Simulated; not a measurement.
# Sublimation growth of silicon carbide: vapour species, transport through an inert gas, growth rate and heat balance, step by step

A worked calculation. Computed by a small Python program that keeps every step. Command: `OMP_NUM_THREADS=1 python calculate.py 3120915 3120916 out.jsonl pvt walk`. One thread of a shared host (Intel(R) Xeon(R) Processor @ 2.30GHz), about 0.01 s of CPU time with the checks. Intermediate numbers are printed to about 7 digits and carried at full precision; extremes and crossings named in words are read from the listed rows.

One-dimensional transport from source to seed; both surfaces are in equilibrium with SiC and carbon. Silicon is in excess in the vapour, so the carbon flux sets the growth. Molar volume of SiC 12.47 cm^3/mol; masses 28.09, 68.18 and 52.11 g/mol for Si, Si2C and SiC2.

Inputs (values chosen for the exercise, of the order of those over SiC in contact with graphite):
```
quantity                             value      unit
A(Si)                                12.79         -
B(Si)                                27540         K
A(Si2C)                              14.85         -
B(Si2C)                              34170         K
A(SiC2)                              15.15         -
B(SiC2)                              34070         K
seed temperature T                    2410         K
source less seed temperature            98         K
gap L                                  3.7        cm
inert gas pressure p                  2800        Pa
diffusivity at 273 K and 1e5 Pa       0.13    cm^2/s
temperature exponent of D             1.61         -
sticking coefficient alpha               1         -
thermal conductivity of the crystal   0.16  W/(cm K)
heat released per mole of SiC          556    kJ/mol
boule length                           2.2        cm
```

Constants: k_B = 1.380649e-23 J/K; u = 1.6605390666e-27 kg; N_A = 6.02214076e+23 1/mol.

## Vapour at seed and source

log10(p_i/Pa) = A_i - B_i/T. Si/C = (p_Si + 2 p_Si2C + p_SiC2)/(p_Si2C + 2 p_SiC2); the carbon carried is p_Si2C + 2 p_SiC2.

pressures at the seed (Pa): Si 23.04698, Si2C 4.69436, SiC2 10.30553

pressures at the source (Pa): Si 64.43751, Si2C 16.81118, SiC2 36.76804

Si/C in the vapour at the seed = 1.689015

total at the source = 118.0167 Pa

ratio of carbon carried, source over seed = 3.570271

Si is the main species at the seed.

## Transport and growth rate

D = D0 (T_m/273)^n (1e5/p) at the mean temperature T_m. Flux of species i: J_i = (p_source - p_seed)/(R_d + R_i), R_d = k_B T_m L/D, R_i = 2 sqrt(2 pi m_i k_B T_m)/alpha for the two surfaces. Growth rate = (J_Si2C + 2 J_SiC2) V_m/N_A. Excess silicon = (J_Si + 2 J_Si2C + J_SiC2)/(J_Si2C + 2 J_SiC2) - 1.

D = 159.8397 cm^2/s

R_d/R_i for SiC2 = 289.2231

fluxes (1/(cm^2 s)): Si 5.253407e+16, Si2C 1.535732e+16, SiC2 3.355623e+16

growth rate = 0.06147702 mm/h

excess silicon per SiC grown = 0.4163363

time for the boule at this rate = 357.8573 h

Diffusion through the gas limits the rate. These fluxes carry 0.42 silicon atoms per SiC beyond what growth needs; they must escape or react with the walls, and the source is left rich in carbon.

## Self-heating of the growth face

The heat of growth q = rate x heat/V_m must flow back through the boule and raises its face by q h/k. With the back of the boule held at T, the face sits at T + x where x = q(T + x, dT - x) h/k; other heat flows are left out.

heat of growth at the first rate = 0.07614102 W/cm^2

rise of the face x = 1.041303 K

rate with self-heating = 0.06114605 mm/h

loss of rate = 0.5383745 %

## Pressure as the throttle

The formulas are those given above.

Against the inert gas pressure:
```
p (Pa)    D (cm^2/s)  R_d/R_i for SiC2   rate (mm/h)
10      4.475512e+04      1.032940e+00  8.669235e+00
30      1.491837e+04      3.098819e+00  4.325879e+00
100     4.475512e+03      1.032940e+01  1.571313e+00
300     1.491837e+03      3.098819e+01  5.573563e-01
1000    4.475512e+02      1.032940e+02  1.710465e-01
3000    1.491837e+02      3.098819e+02  5.739209e-02
10000   4.475512e+01      1.032940e+03  1.725752e-02
30000   1.491837e+01      3.098819e+03  5.756319e-03
80000   5.594390e+00      8.263516e+03  2.159066e-03
```

The exponent d ln(rate)/d ln p is -0.63 between the first rows and -1.00 between the last; R_d equals R_i at p = 9.7 Pa. At 8e4 Pa the rate is 0.013 of that at 1000 Pa, which is why a high pressure can hold growth back during heat-up. Rows with p below a few times 120 Pa, the vapour pressure of the source, are outside the dilute model.

Checks made by the program: small-dT limit of the rate against the derivative of the pressures (relative difference 6e-06).
